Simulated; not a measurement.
Inside a calculation: Schottky barriers and band offsets from neutrality levels. Values are carried at full precision from step to step, so a last printed digit may differ when a step is redone from the rounded ones.

Pinning factor S = 1/(1 + 0.1 (eps - 1)^2); depth of the neutrality level below vacuum PhiN = chi + Eg - EN. Barrier for electrons phi_n = S (WM - PhiN) + (PhiN - chi), for holes phi_p = Eg - phi_n; effective work function PhiN + S (WM - PhiN).

Constants: e^2/(4 pi eps0) = 14.39964547 eV angstrom.

Parameters, chosen for this exercise: Eg1 = 1.36 eV (gap of material 1, near InP); chi1 = 4.33 eV (its electron affinity); eps1 = 9.54 (its optical dielectric constant); EN1 = 0.9 eV (its neutrality level above the valence top); WM = 5.2 eV (work function of a metal); Eg2 = 5.28 eV (gap of material 2, near Si3N4); chi2 = 2.06 eV (its electron affinity); eps2 = 3.87 (its optical dielectric constant); EN2 = 2.45 eV (its neutrality level above the valence top); dl = 4.5 angstrom (width of the interface dipole layer); ei = 1 (its dielectric constant).

## Barrier of a metal contact

Compare with the Schottky-Mott value WM - chi (S = 1) and full pinning (S = 0).

S = 0.1206
PhiN = 4.790 eV
phi_n = 0.509 eV
phi_p = 0.851 eV
phi_n for S = 1 and S = 0 (eV): 0.870  0.460

The barrier lies 12 % of the way from the pinned to the Schottky-Mott value.

## Band offsets of two materials

Offset of the conduction edges, dEc = Ec(2) - Ec(1) = (chi1 - PhiN1) - (chi2 - PhiN2) + S (PhiN1 - PhiN2), PhiN = chi + Eg - EN, S = 1/(1 + 0.1 (eps - 1)^2) of the material with the wider gap; dEv = Ev(1) - Ev(2) = Eg2 - Eg1 - dEc.

Compare with the affinity rule (S = 1) and aligned neutrality levels (S = 0).

PhiN1, PhiN2 (eV): 4.790  4.890

S = 0.5483
dEc = 2.315 eV
dEv = 1.605 eV
dEc for S = 1 and S = 0 (eV): 2.270  2.370

As a gate insulator on material 1, material 2 should offer 1 eV at each edge; it does at both (smaller barrier 1.60 eV, for holes).

## The density of gap states that S implies

S and PhiN are those of material 1, from the metal contact. In the picture of a dipole layer, S = 1/(1 + 4 pi (e^2/4 pi eps0) D dl/ei) with D states per area and energy. The charge in the gap states is D (WM - PhiN) S electrons missing per area, and the dipole step is (1 - S)(WM - PhiN). 1 angstrom^-2 = 1e16 cm^-2.

D = 8.957e+13 1/(cm^2 eV)
electrons missing from the gap states (negative: in excess) = 4.43e+12 cm^-2
dipole step = 0.361 eV

A surface holds about 1e15 atoms per cm^2, so 0.4 % of an electron per atom makes this step.

## Checks

- Offset for S = 1 against the difference of the affinities (eV): both 2.270.

A small program: `OMP_NUM_THREADS=1 python calculate.py 1850404 1850405 out.jsonl`; about 0.01 s, one thread, shared Intel(R) Xeon(R) Processor @ 2.30GHz.
